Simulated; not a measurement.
# Scattering rates of a carrier in a spherical band by Fermi's golden rule, step by step

A worked calculation. Computed by a small Python program that keeps every step. Command: `OMP_NUM_THREADS=1 python calculate.py 3008556 3008557 out.jsonl scatter walk`. One thread of a shared host (Intel(R) Xeon(R) Processor @ 2.30GHz), about 0.01 s of CPU time with the checks. Intermediate numbers are printed to about 6 digits and carried at full precision; extremes and crossings named in words are read from the listed rows.

For isotropic or elastic processes the rate listed is the momentum relaxation rate; for polar optical scattering the out-scattering rate W and the momentum rate W (1 - (k'/k) <cos>) differ. Transfer to upper valleys is left out, so total rates above their minima (about 0.3 eV in GaAs) are too low.

Inputs (values chosen for the exercise, modelled on GaN): effective mass m = 0.201 m_0; non-parabolicity alpha = 0.19 1/eV; static permittivity eps_s = 9.7; high-frequency permittivity eps_inf = 5.3; density rho = 6150 kg/m^3; sound velocity v_l = 7970 m/s; acoustic deformation potential D_A = 8.5 eV; optical phonon energy hbar w = 93.2 meV; piezoelectric coupling K = 0.099; ionised impurity density N_I = 3.2e+16 1/cm^3; temperature T = 300 K; carrier energy E = 130 meV; neutral impurity density N_n = 1e+17 1/cm^3.

Crystal: polar. Band: Kane. Impurity formula: Brooks-Herring. Further scattering: neutral impurities.

Constants: m_0 = 9.1093837015e-31 kg; e = 1.602176634e-19 C; hbar = 1.054571817e-34 J s; k_B = 8.617333262e-05 eV/K; eps_0 = 8.8541878128e-12 F/m; k_B = 1.380649e-23 J/K; hbar = 6.582119569e-16 eV s.

## The band at energy E

Kane band: hbar^2 k^2/(2 m) = E (1 + alpha E), speed v = hbar k/(m (1 + 2 alpha E)), states per spin, volume and energy g(E) = m k (1 + 2 alpha E)/(2 pi^2 hbar^2); overlap factors are set to 1. Masses are multiplied by m_0 and all formulas are in SI units.

wave number k = 0.838314 1/nm

speed v = 460105 m/s

g(E) = 1.17560e+20 1/(eV cm^3)

Non-parabolicity raises g(E) by a factor 1.062 and changes the speed by a factor 0.965 against a parabolic band at the same E.

## Phonon occupation and screening length

Phonon occupation N_q = 1/(exp(hbar w/(k_B T)) - 1). Debye screening by free carriers of density N_I: L_s = sqrt(eps_s eps_0 k_B T/(e^2 N_I)).

N_q = 0.0279433

screening length L_s = 20.8102 nm

Above the threshold emission is favoured over absorption by (N_q + 1)/N_q = exp(hbar w/k_B T) = 36.8, apart from the density of final states.

## Acoustic phonons

Acoustic deformation potential (elastic, equipartition, absorption and emission together): 1/tau = 2 pi k_B T D_A^2 g(E)/(hbar rho v_l^2).

acoustic rate = 8.59658e+11 1/s

## Polar optical phonons

Polar optical, unscreened: W = e^2 w (1/eps_inf - 1/eps_s) m (1 + 2 alpha E') ln|(k + k')/(k - k')| / (4 pi eps_0 hbar^2 k), times N_q for absorption (E' = E + hbar w) and N_q + 1 for emission (E' = E - hbar w > 0), with alpha = 0 for a parabolic band; mean cosine of the angle <cos> = (k^2 + k'^2)/(2 k k') - 1/ln|(k + k')/(k - k')|. Momentum rate of a polar process: W (1 - (k'/k) <cos>).

Polar optical processes at E:
```
process                 W (1/s)     <cos>  momentum rate (1/s)
optical absorption  3.29023e+12  0.533242          9.71518e+11
optical emission    6.71432e+13  0.359308          5.44188e+13
```

The 1/q^2 coupling favours forward scattering: for absorption <cos> = 0.53 and the momentum rate is 0.30 times W.

## Ionised impurities

Singly charged impurities, momentum relaxation: 1/tau = N_I e^4 m (1 + 2 alpha E) Phi/(8 pi (eps_s eps_0)^2 hbar^3 k^3), with alpha = 0 for a parabolic band. Brooks-Herring: Phi = ln(1 + b) - b/(1 + b), b = 4 k^2 L_s^2.

b = 1217.38

ionised-impurity rate = 1.93131e+11 1/s

## All rates at E

Piezoelectric (elastic, unscreened, momentum relaxation): 1/tau = e^2 K^2 k_B T m (1 + 2 alpha E)/(2 pi eps_s eps_0 hbar^3 k), with alpha = 0 for a parabolic band. Neutral impurities (Erginsoy): 1/tau = 20 N_n a_B hbar/m, a_B = 4 pi eps_s eps_0 hbar^2/(m e^2). Rates add: 1/tau_m is the sum, and the mean free path is v tau_m.

Momentum relaxation rates:
```
process              rate (1/s)  share (%)
acoustic            8.59658e+11    1.43846
optical absorption  9.71518e+11    1.62564
optical emission    5.44188e+13    91.0589
piezoelectric       3.77387e+11   0.631480
ionised impurity    1.93131e+11   0.323166
neutral impurity    2.94170e+12    4.92233
```

momentum relaxation time tau_m = 16.7330 fs

mean free path = 7.69892 nm

The largest rate is optical emission (91 %), then neutral impurity (5 %). Caution: Erginsoy's formula holds for k a_B below about 0.5 and for dopants that stay neutral, which means low temperature; elsewhere it is only a rough constant rate.

## Rates against energy

The formulas are those given above.

Momentum relaxation rates (1e12/s) and the total time:
```
E (meV)  acoustic  optical absorption  optical emission  piezoelectric  ionised impurity  neutral impurity  tau_m (fs)
9.3       0.21741             1.22216            0.0000        1.36465       5.67078e+00           2.94170      87.591
23.0      0.34412             1.17928            0.0000        0.87113       1.83642e+00           2.94170     139.419
47.0      0.49749             1.11666            0.0000        0.61351       7.33236e-01           2.94170     169.417
84.0      0.67661             1.04162            0.0000        0.46364       3.43415e-01           2.94170     182.916
100.0     0.74370             1.01489           32.6946        0.42680       2.73028e-01           2.94170      26.250
140.0     0.89617             0.95868           55.9214        0.36464       1.75105e-01           2.94170      16.324
210.0     1.13257             0.88517           53.8506        0.30329       1.02332e-01           2.94170      16.887
330.0     1.49584             0.80076           45.4826        0.24944       5.61674e-02           2.94170      19.598
560.0     2.14266             0.70704           36.2324        0.20223       2.78483e-02           2.94170      23.666
930.0     3.17772             0.62985           29.6017        0.16981       1.42245e-02           2.94170      27.371
```

The largest rate is ionised impurity at 9.30, neutral impurity from 23.0 to 84.0, optical emission from 100 to 930 meV. Crossing hbar w = 93.2 meV opens emission: tau_m goes from 183 to 26.3 fs between the two rows around it. The impurity rate goes between the last rows as E^-1.32; the acoustic rate follows g(E) and grows by a factor 14.6 over the table (10.0 for a parabolic band). At 9.3 meV hbar/tau exceeds E/2, so the golden rule loses its meaning there. Erginsoy's formula holds for k a_B below about 0.5 and for dopants that stay neutral, which means low temperature; elsewhere it is only a rough constant rate.

Checks made by the program: mean cosine against numerical integration over the angle (relative difference below 1e-10); Brooks-Herring rate against the angular integral of the screened Coulomb matrix element (relative difference below 1e-10).
